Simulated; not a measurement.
Schottky barriers and band offsets from neutrality levels, step by step. Values are carried at full precision from step to step, so a last printed digit may differ when a step is redone from the rounded ones.

Pinning factor S = 1/(1 + 0.1 (eps - 1)^2); depth of the neutrality level below vacuum PhiN = chi + Eg - EN. Barrier for electrons phi_n = S (WM - PhiN) + (PhiN - chi), for holes phi_p = Eg - phi_n; effective work function PhiN + S (WM - PhiN).

Constants: e^2/(4 pi eps0) = 14.39964547 eV angstrom.

Parameters, chosen for this exercise:
```
symbol  value  unit      meaning
Eg1     3.23   eV        gap of material 1, near SiC
chi1    3.21   eV        its electron affinity
eps1    6.95             its optical dielectric constant
EN1     1.67   eV        its neutrality level above the valence top
WM      4.93   eV        work function of a metal
Eg2     5.85   eV        gap of material 2, near HfO2
chi2    2.37   eV        its electron affinity
eps2    4                its optical dielectric constant
EN2     3.55   eV        its neutrality level above the valence top
dl      2.7    angstrom  width of the interface dipole layer
ei      2                its dielectric constant
```

## Barrier of a metal contact

Compare with the Schottky-Mott value WM - chi (S = 1) and full pinning (S = 0).

S = 0.2203
PhiN = 4.770 eV
phi_n = 1.595 eV
phi_p = 1.635 eV
phi_n for S = 1 and S = 0 (eV): 1.720  1.560

The barrier lies 22 % of the way from the pinned to the Schottky-Mott value.

## Band offsets of two materials

Offset of the conduction edges, dEc = Ec(2) - Ec(1) = (chi1 - PhiN1) - (chi2 - PhiN2) + S (PhiN1 - PhiN2), PhiN = chi + Eg - EN, S = 1/(1 + 0.1 (eps - 1)^2) of the material with the wider gap; dEv = Ev(1) - Ev(2) = Eg2 - Eg1 - dEc.

Compare with the affinity rule (S = 1) and aligned neutrality levels (S = 0).

PhiN1, PhiN2 (eV): 4.770  4.670

S = 0.5263
dEc = 0.793 eV
dEv = 1.827 eV
dEc for S = 1 and S = 0 (eV): 0.840  0.740

As a gate insulator on material 1, material 2 should offer 1 eV at each edge; it fails at the conduction edge (smaller barrier 0.79 eV, for electrons).

## The density of gap states that S implies

S and PhiN are those of material 1, from the metal contact. In the picture of a dipole layer, S = 1/(1 + 4 pi (e^2/4 pi eps0) D dl/ei) with D states per area and energy. The charge in the gap states is D (WM - PhiN) S electrons missing per area, and the dipole step is (1 - S)(WM - PhiN). 1 angstrom^-2 = 1e16 cm^-2.

D = 1.449e+14 1/(cm^2 eV)
electrons missing from the gap states (negative: in excess) = 5.11e+12 cm^-2
dipole step = 0.125 eV

A surface holds about 1e15 atoms per cm^2, so 0.5 % of an electron per atom makes this step.

## Checks

- Offset for S = 1 against the difference of the affinities (eV): both 0.840.

A small program: `OMP_NUM_THREADS=1 python calculate.py 1851202 1851203 out.jsonl`; about 0.01 s, one thread, shared Intel(R) Xeon(R) Processor @ 2.30GHz.
